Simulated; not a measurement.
Schottky barriers and band offsets from neutrality levels, step by step. Values are carried at full precision from step to step, so a last printed digit may differ when a step is redone from the rounded ones.

Pinning factor S = 1/(1 + 0.1 (eps - 1)^2); depth of the neutrality level below vacuum PhiN = chi + Eg - EN. Barrier for electrons phi_n = S (WM - PhiN) + (PhiN - chi), for holes phi_p = Eg - phi_n; effective work function PhiN + S (WM - PhiN).

Constants: e^2/(4 pi eps0) = 14.39964547 eV angstrom.

Parameters, chosen for this exercise:

| symbol | value | unit | meaning |
|---|---|---|---|
| Eg1 | 0.66 | eV | gap of material 1, near Ge |
| chi1 | 3.89 | eV | its electron affinity |
| eps1 | 16.35 |  | its optical dielectric constant |
| EN1 | 0.08 | eV | its neutrality level above the valence top |
| WM | 5.07 | eV | work function of a metal |
| Eg2 | 7.07 | eV | gap of material 2, near Al2O3 |
| chi2 | 1.65 | eV | its electron affinity |
| eps2 | 3.13 |  | its optical dielectric constant |
| EN2 | 4.05 | eV | its neutrality level above the valence top |
| dl | 4.5 | angstrom | width of the interface dipole layer |
| ei | 1 |  | its dielectric constant |

## Barrier of a metal contact

Compare with the Schottky-Mott value WM - chi (S = 1) and full pinning (S = 0).

S = 0.0407
PhiN = 4.470 eV
phi_n = 0.604 eV
phi_p = 0.056 eV
phi_n for S = 1 and S = 0 (eV): 1.180  0.580

The barrier lies 4 % of the way from the pinned to the Schottky-Mott value.

## Band offsets of two materials

Offset of the conduction edges, dEc = Ec(2) - Ec(1) = (chi1 - PhiN1) - (chi2 - PhiN2) + S (PhiN1 - PhiN2), PhiN = chi + Eg - EN, S = 1/(1 + 0.1 (eps - 1)^2) of the material with the wider gap; dEv = Ev(1) - Ev(2) = Eg2 - Eg1 - dEc.

Compare with the affinity rule (S = 1) and aligned neutrality levels (S = 0).

PhiN1, PhiN2 (eV): 4.470  4.670

S = 0.6879
dEc = 2.302 eV
dEv = 4.108 eV
dEc for S = 1 and S = 0 (eV): 2.240  2.440

As a gate insulator on material 1, material 2 should offer 1 eV at each edge; it does at both (smaller barrier 2.30 eV, for electrons).

## The density of gap states that S implies

S and PhiN are those of material 1, from the metal contact. In the picture of a dipole layer, S = 1/(1 + 4 pi (e^2/4 pi eps0) D dl/ei) with D states per area and energy. The charge in the gap states is D (WM - PhiN) S electrons missing per area, and the dipole step is (1 - S)(WM - PhiN). 1 angstrom^-2 = 1e16 cm^-2.

D = 2.894e+14 1/(cm^2 eV)
electrons missing from the gap states (negative: in excess) = 7.07e+12 cm^-2
dipole step = 0.576 eV

A surface holds about 1e15 atoms per cm^2, so 0.7 % of an electron per atom makes this step.

## Checks

- Offset for S = 1 against the difference of the affinities (eV): both 2.240.

A small program: `OMP_NUM_THREADS=1 python calculate.py 1881193 1881194 out.jsonl`; about 0.01 s, one thread, shared Intel(R) Xeon(R) Processor @ 2.30GHz.
